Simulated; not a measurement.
Changing the boule length: sublimation growth of silicon carbide: vapour species, transport through an inert gas, growth rate and heat balance. Computed by a small Python program. Command: `OMP_NUM_THREADS=1 python calculate.py 3120833 3120834 out.jsonl pvt sweep`. One thread of a shared host (Intel(R) Xeon(R) Processor @ 2.30GHz), about 0.01 s of CPU time with the checks.

One-dimensional transport from source to seed; both surfaces are in equilibrium with SiC and carbon. Silicon is in excess in the vapour, so the carbon flux sets the growth. Molar volume of SiC 12.47 cm^3/mol; masses 28.09, 68.18 and 52.11 g/mol for Si, Si2C and SiC2.

Inputs (values chosen for the exercise, of the order of those over SiC in contact with graphite):
```
quantity,value,unit
A(Si),12.82,-
B(Si),27460,K
A(Si2C),14.87,-
B(Si2C),34190,K
A(SiC2),15.07,-
B(SiC2),34080,K
seed temperature T,2340,K
source less seed temperature,21,K
gap L,3.1,cm
inert gas pressure p,1400,Pa
diffusivity at 273 K and 1e5 Pa,0.12,cm^2/s
temperature exponent of D,1.61,-
sticking coefficient alpha,1,-
thermal conductivity of the crystal,0.26,W/(cm K)
heat released per mole of SiC,600,kJ/mol
```

Constants: k_B = 1.380649e-23 J/K; u = 1.6605390666e-27 kg; N_A = 6.02214076e+23 1/mol.

Method:
- log10(p_i/Pa) = A_i - B_i/T.
- D = D0 (T_m/273)^n (1e5/p) at the mean temperature T_m. Flux of species i: J_i = (p_source - p_seed)/(R_d + R_i), R_d = k_B T_m L/D, R_i = 2 sqrt(2 pi m_i k_B T_m)/alpha for the two surfaces. Growth rate = (J_Si2C + 2 J_SiC2) V_m/N_A.
- Excess silicon = (J_Si + 2 J_Si2C + J_SiC2)/(J_Si2C + 2 J_SiC2) - 1.
- The heat of growth q = rate x heat/V_m must flow back through the boule and raises its face by q h/k. With the back of the boule held at T, the face sits at T + x where x = q(T + x, dT - x) h/k; other heat flows are left out.

One run for each value:
```
boule length (cm),rate with self-heating (mm/h),rise of the face x (K),loss of rate (%)
0.10,0.0057740,0.00297,0.01220
0.19,0.0057734,0.00564,0.02318
0.35,0.0057722,0.01039,0.04269
0.65,0.0057701,0.01928,0.07926
1.20,0.0057663,0.03557,0.14624
2.30,0.0057585,0.06808,0.27999
4.30,0.0057445,0.12698,0.52239
8.00,0.0057188,0.23518,0.96825
```

Describe the trends.

Over the rows, rate with self-heating (mm/h) falls from 0.005774 to 0.005719 (exponent d ln y / d ln x -1.7e-4 between the first rows and -0.0072 between the last); rise of the face x (K) rises from 0.00297 to 0.235 (exponent d ln y / d ln x about 1.00 throughout); loss of rate (%) rises from 0.0122 to 0.968 (exponent d ln y / d ln x about 1.00 throughout).
